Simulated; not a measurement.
Polarity, charge and susceptibility across compounds: bond-orbital model of a tetrahedral semiconductor (Harrison's universal couplings).

Hybrid level eh = (es + 3 ep)/4; metallic energy V1 = (ep - es)/4 for each atom; covalent energy V2 = 3.22 hbar^2/(m d^2); polar energy V3 = (ehc - eha)/2; hbar^2/m = 2c, c = hbar^2/2m0. Polarity ap = V3/sqrt(V2^2 + V3^2), covalency ac = V2/sqrt(V2^2 + V3^2). p-p coupling at Gamma Exx = (4/3)(2.22 - 2 x 0.63) hbar^2/(m d^2) = 1.28 hbar^2/(m d^2), s-s coupling Ess = 4 x 1.32 hbar^2/(m d^2).

Constants: hbar^2/2m0 = 3.80998211 eV angstrom^2; e^2/(4 pi eps0) = 14.39964547 eV angstrom.

Compounds, values chosen for the exercise (eV, angstrom):

| name | esc | epc | esa | epa | d | Z |
|---|---|---|---|---|---|---|
| SiC-like | -14.76 | -7.7 | -19.57 | -10.97 | 1.89 | 4 |
| GaSb-like | -11.6 | -5.71 | -16 | -8.07 | 2.63 | 5 |
| BN-like | -13.55 | -8.35 | -26.22 | -13.96 | 1.57 | 5 |
| CdTe-like | -7.21 | -3.95 | -19.06 | -9.44 | 2.8 | 6 |
| Si-like | -14.91 | -7.59 | -14.91 | -7.59 | 2.35 | 4 |
| diamond-like | -19.28 | -11.11 | -19.28 | -11.11 | 1.54 | 4 |

Z* = 4 ap - (Z - 4). Bond-orbital susceptibility: eps = 1 + gamma^2 pi N e^2 d^2 V2^2/(3 (V2^2 + V3^2)^(3/2)) with N = 8 electrons per cell of volume 16 d^3/(3 sqrt3), e^2 = e^2/(4 pi eps0) and gamma = 1 (no scale factor, so all values come out low).

Series:

| name | V2 (eV) | V3 (eV) | ap | Z* | eps |
|---|---|---|---|---|---|
| SiC-like | 6.869 | 1.827 | 0.257 | 1.028 | 3.72 |
| GaSb-like | 3.547 | 1.435 | 0.375 | 0.500 | 4.35 |
| BN-like | 9.954 | 3.688 | 0.347 | 0.390 | 3.07 |
| CdTe-like | 3.130 | 3.540 | 0.749 | 0.997 | 2.30 |
| Si-like | 4.443 | 0.000 | 0.000 | 0.000 | 4.75 |
| diamond-like | 10.346 | 0.000 | 0.000 | 0.000 | 3.46 |

The most polar is CdTe-like (ap = 0.75) and the least Si-like and diamond-like. eps - 1 goes as ac^3/(d V2), that is as d ac^3: the largest value, 4.75, is that of Si-like and the smallest that of CdTe-like; long and covalent bonds polarise most; the scale factor, held fixed here, grows down the periodic table and changes the order of real crystals. Short bonds raise V2 as 1/d^2 and so lower the polarity for a given V3.

(a small program, `OMP_NUM_THREADS=1 python calculate.py 1450747 1450748 out.jsonl`, Intel(R) Xeon(R) Processor @ 2.30GHz, 1 thread, shared host, about 0.01 s.)
